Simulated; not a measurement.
Crystal pulling from the melt: segregation, interface stability, heat balance and point-defect regime. Changing the gradient in the melt G_L. Computed by a small Python program. Command: `OMP_NUM_THREADS=1 python calculate.py 3027371 3027372 out.jsonl pull sweep`. One thread of a shared host (Intel(R) Xeon(R) Processor @ 2.30GHz), about 0.03 s of CPU time with the checks.

A dilute solute; steady pulling with a flat interface unless it is found unstable.

Inputs (values chosen for the exercise, modelled on arsenic in silicon):

| quantity | value | unit |
|---|---|---|
| equilibrium coefficient k0 | 0.31 | - |
| initial melt concentration C0 | 5.7e+18 | 1/cm^3 |
| diffusivity in the melt D | 0.00024 | cm^2/s |
| kinematic viscosity nu | 0.0034 | cm^2/s |
| crystal rotation | 30 | rpm |
| pull rate V | 1.7 | mm/min |
| solid conductivity k_S | 23.7 | W/(m K) |
| melt conductivity k_L | 63.2 | W/(m K) |
| latent heat per volume L | 4250 | J/cm^3 |
| melting point T_m | 1685 | K |
| interface energy gamma | 0.31 | J/m^2 |
| frozen fraction g | 0.57 | - |
| critical ratio xi_c | 0.12 | mm^2/(min K) |

Loss from the melt surface: none.

Constants: k_B = 1.380649e-23 J/K.

Method:
- delta = 1.61 D^(1/3) nu^(1/6) omega^(-1/2), omega = 2 pi rpm/60; k_eff = k0/[k0 + (1 - k0) exp(-V delta/D)] (Burton, Prim and Slichter); the melt at the interface is enriched by k_eff/k0.
- Axial profile: C_s = k_eff C0 (1 - g)^(k_eff - 1); bulk melt C_L = C_s/k_eff. Usable fraction: the g at which C_s has changed by 30 % from its first value (0.99 at most).
- k_S G_S = k_L G_L + L V; the largest rate for this G_S, with G_L = 0, is k_S G_S/L. Voronkov: the crystal grows vacancy-rich if V/G_S > xi_c and interstitial-rich if below; at fixed G_L the neutral rate solves V = xi_c G_S(V).
- Liquidus slope per concentration (van 't Hoff): |m| = k_B T_m^2 (1 - k0)/L. Solute gradient at the interface: G_C = (V/D) C_s (1 - k0)/k0. Constitutional supercooling sets in when |m| G_C > G_L. Critical C_s from the equality.
- Mullins-Sekerka for a thick solute layer: a ripple of wave number w grows if S(w) = -Gam w^2 - G* + |m| G_C (w* - V/D)/(w* - (1 - k0) V/D) > 0, Gam = gamma T_m/L, G* = (k_S G_S + k_L G_L)/(k_S + k_L), w* = V/(2D) + sqrt((V/(2D))^2 + w^2).
- The critical C_s is that at which the maximum of S over w is zero.

One run for each value:

| gradient in the melt G_L (K/cm) | V/G_S (mm^2/(min K)) | critical C_s (1/cm^3) | critical C_s, Mullins-Sekerka (1/cm^3) | neutral pull rate (mm/min) | wavelength at onset (micrometre) |
|---|---|---|---|---|---|
| 2.0 | 0.30280 | 1.1959e+19 | 1.0447e+20 | 0.0998 | 452.35 |
| 3.1 | 0.28777 | 1.8537e+19 | 1.1430e+20 | 0.1547 | 439.12 |
| 4.7 | 0.26838 | 2.8105e+19 | 1.2858e+20 | 0.2345 | 422.36 |
| 7.2 | 0.24283 | 4.3054e+19 | 1.5086e+20 | 0.3592 | 400.63 |
| 11.0 | 0.21212 | 6.5777e+19 | 1.8469e+20 | 0.5488 | 374.70 |
| 17.0 | 0.17682 | 1.0166e+20 | 2.3800e+20 | 0.8482 | 344.54 |
| 26.0 | 0.14150 | 1.5547e+20 | 3.1782e+20 | 1.2973 | 313.09 |
| 40.0 | 0.10795 | 2.3919e+20 | 4.4175e+20 | 1.9958 | 280.74 |

Over the rows, V/G_S (mm^2/(min K)) falls from 0.303 to 0.108 (exponent d ln y / d ln x -0.12 between the first rows and -0.63 between the last); critical C_s (1/cm^3) rises from 1.20e19 to 2.39e20 (exponent d ln y / d ln x about 1.0 throughout); critical C_s, Mullins-Sekerka (1/cm^3) rises from 1.04e20 to 4.42e20 (exponent d ln y / d ln x 0.21 between the first rows and 0.76 between the last). The exponent of critical C_s stays at 1: the criterion compares with G_L.

Caution (all rows): the onset wavelength exceeds the stirred boundary layer, so flow cuts off the solute field assumed in this theory.

Extremes, crossings and ranges named in words are read from the listed rows.
